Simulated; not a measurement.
A single thermoelectric leg as a cooler, constant properties: two steps of the calculation.

One leg between Th and Tc = Th - dT, with R = (l/sg + 2 rc)/A and K = ka A/l. Half of the Joule heat, contacts included, reaches each end.

Values chosen for this exercise:

| symbol | value | unit | meaning |
|---|---|---|---|
| S | 196 | uV/K | size of the Seebeck coefficient |
| sg | 1500 | S/cm | electrical conductivity |
| ka | 0.6 | W/(m K) | thermal conductivity |
| l | 2.5 | mm | leg length |
| A | 1.5 | mm^2 | leg area |
| Th | 300 | K | hot-side temperature |
| rc | 0 | ohm cm^2 | resistivity of each of the two contacts |
| dT | 35 | K | temperature difference |

Problem 1. Resistance, conductance and the largest temperature difference. Z = S^2/(R K); the lowest cold side is Tc,min = (sqrt(1 + 2 Z Th) - 1)/Z, so dT,max = Z Tc,min^2/2.

Give: R; K; Z; Z Th; dT,max.

Solution 1.

R = 11.111 mohm
K = 0.36000 mW/K
Z = 9.6040 x 1e-3 1/K
Z Th = 2.8812
dT,max = 133.35 K

Problem 2. The two working points. Qc = S Tc I - I^2 R/2 - K dT, power W = S dT I + I^2 R, COP = Qc/W. Qc is largest at I_q = S Tc/R, and COP at I_c = S dT/(R (Mz - 1)), Mz = sqrt(1 + Z (Th + Tc)/2), where COP = (Tc/dT)(Mz - Th/Tc)/(Mz + 1).

Wanted: I_q; Qc at I_q; COP at I_q; I_c; Qc at I_c; COP at I_c.

Solution 2.

I_q = 4.675 A
Qc at I_q = 108.8 mW
COP at I_q = 0.3958
I_c = 0.6661 A
Qc at I_c = 19.53 mW
COP at I_c = 2.056

The best COP is 27.2 % of the Carnot value Tc/dT, and it costs 82.0 % of the largest cooling power.

Numbers from a small program (`OMP_NUM_THREADS=1 python calculate.py 2800127 2800128 out.jsonl`; about 0.01 s on one thread of a shared Intel Xeon 2.30GHz).
